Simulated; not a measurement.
# Interface traps by the conductance method, one level: sensitivity to the trap density

MOS capacitor on an n-type substrate; psi is the band bending, negative in depletion; only majority carriers are counted. The traps exchange electrons with the conduction band; their admittance lies in parallel with Cd, and that pair in series with Cox and Rs. w = 2 pi f.

At the peak frequency, f = 2.1701e5 Hz. Cox = 3.9 eps0/EOT, LD = sqrt(eps0 eps_r Vt/(q Nd)), u = psi/Vt, Cd = (eps0 eps_r/(sqrt(2) LD)) |exp(u) - 1|/sqrt(exp(u) - u - 1); ns = Nd exp(u); tau = ft/(sn vth ns), Cit = q Nt ft (1 - ft)/Vt. With x = w tau: Gp/w = Cit x/(1 + x^2), Cp = Cd + Cit/(1 + x^2). Z = Rs + 1/(i w Cox) + 1/(Gp + i w Cp); the bridge reads 1/Z = Gm + i w Cm. Ignoring Rs: Gp/w = w Cox^2 Gm/[Gm^2 + w^2 (Cox - Cm)^2].

Inputs (values chosen for the exercise); band and dielectric values close to those of silicon:
- T = 300 K (temperature)
- eps_r = 11.8 (relative permittivity)
- Nd = 1e16 cm^-3 (donor density)
- EOT = 22 nm (equivalent oxide thickness)
- ps = -0.145 V (band bending psi)
- sn = 3.1e-16 cm^2 (capture cross-section for electrons)
- vth = 2.4e7 cm/s (thermal velocity)
- Rs = 0 ohm cm^2 (series resistance times area)
- ft = 0.2 (occupation of the level at this bias)

Constants: q = 1.602176634e-19 C, kB = 1.380649e-23 J/K, Vt = kB T/q, eps0 = 8.8541878128e-14 F/cm where lengths are in cm. Results are converted to the units shown.

Sensitivity to the trap density:
```
Nt (cm^-2),Cit/Cox,Gp/w (nF/cm^2),Cm (nF/cm^2),Gm/w (nF/cm^2)
3e9,0.018953,1.4874,55.127,0.62610
7.4e9,0.046750,3.6689,56.056,1.5166
1.8e10,0.11372,8.9244,58.287,3.5315
4.6e10,0.29061,22.807,64.068,8.0481
1.1e11,0.69493,54.538,76.199,14.932
2.9e11,1.8321,143.78,100.72,21.049
7.2e11,4.5486,356.98,126.57,18.159
1.8e12,11.372,892.44,143.54,10.572
```

What does the comparison show?

Gp/w is proportional to Nt, while the reading Gm/w goes from 0.626 through a maximum of 21.0 (at Nt = 2.9e11 among the rows listed) to 10.6 nF/cm^2, as Nt^(0.98) between the first two rows and Nt^(-0.59) between the last two. Once Cit exceeds Cox the oxide limits the signal, and the extraction rests on the small difference Cox - Cm.

A small program, about 0.01 s, one thread, Intel Xeon 2.30GHz (shared host): `OMP_NUM_THREADS=1 python calculate.py 2030060 2030061 out.jsonl`
